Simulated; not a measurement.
Inside a calculation: Schottky barriers and band offsets from neutrality levels. Values are carried at full precision from step to step, so a last printed digit may differ when a step is redone from the rounded ones.

Pinning factor S = 1/(1 + 0.1 (eps - 1)^2); depth of the neutrality level below vacuum PhiN = chi + Eg - EN. Barrier for electrons phi_n = S (WM - PhiN) + (PhiN - chi), for holes phi_p = Eg - phi_n; effective work function PhiN + S (WM - PhiN).

Constants: e^2/(4 pi eps0) = 14.39964547 eV angstrom.

Parameters, chosen for this exercise: Eg1 = 2.25 eV (gap of material 1, near GaP); chi1 = 3.82 eV (its electron affinity); eps1 = 9.38 (its optical dielectric constant); EN1 = 0.82 eV (its neutrality level above the valence top); WM = 4.59 eV (work function of a metal); Eg2 = 7.03 eV (gap of material 2, near Al2O3); chi2 = 1.6 eV (its electron affinity); eps2 = 3.11 (its optical dielectric constant); EN2 = 4.54 eV (its neutrality level above the valence top); dl = 3.9 angstrom (width of the interface dipole layer); ei = 2 (its dielectric constant).

## Barrier of a metal contact

Compare with the Schottky-Mott value WM - chi (S = 1) and full pinning (S = 0).

S = 0.1247
PhiN = 5.250 eV
phi_n = 1.348 eV
phi_p = 0.902 eV
phi_n for S = 1 and S = 0 (eV): [0.770, 1.430]

The barrier lies 12 % of the way from the pinned to the Schottky-Mott value.

## Band offsets of two materials

Offset of the conduction edges, dEc = Ec(2) - Ec(1) = (chi1 - PhiN1) - (chi2 - PhiN2) + S (PhiN1 - PhiN2), PhiN = chi + Eg - EN, S = 1/(1 + 0.1 (eps - 1)^2) of the material with the wider gap; dEv = Ev(1) - Ev(2) = Eg2 - Eg1 - dEc.

Compare with the affinity rule (S = 1) and aligned neutrality levels (S = 0).

PhiN1, PhiN2 (eV): [5.250, 4.090]

S = 0.6919
dEc = 1.863 eV
dEv = 2.917 eV
dEc for S = 1 and S = 0 (eV): [2.220, 1.060]

As a gate insulator on material 1, material 2 should offer 1 eV at each edge; it does at both (smaller barrier 1.86 eV, for electrons).

## The density of gap states that S implies

S and PhiN are those of material 1, from the metal contact. In the picture of a dipole layer, S = 1/(1 + 4 pi (e^2/4 pi eps0) D dl/ei) with D states per area and energy. The charge in the gap states is D (WM - PhiN) S electrons missing per area, and the dipole step is (1 - S)(WM - PhiN). 1 angstrom^-2 = 1e16 cm^-2.

D = 1.990e+14 1/(cm^2 eV)
electrons missing from the gap states (negative: in excess) = -1.64e+13 cm^-2
dipole step = -0.578 eV

A surface holds about 1e15 atoms per cm^2, so 1.6 % of an electron per atom makes this step.

## Checks

- Offset for S = 1 against the difference of the affinities (eV): both 2.220.

(a small program, `OMP_NUM_THREADS=1 python calculate.py 1850792 1850793 out.jsonl`, Intel(R) Xeon(R) Processor @ 2.30GHz, 1 thread, shared host, about 0.01 s.)
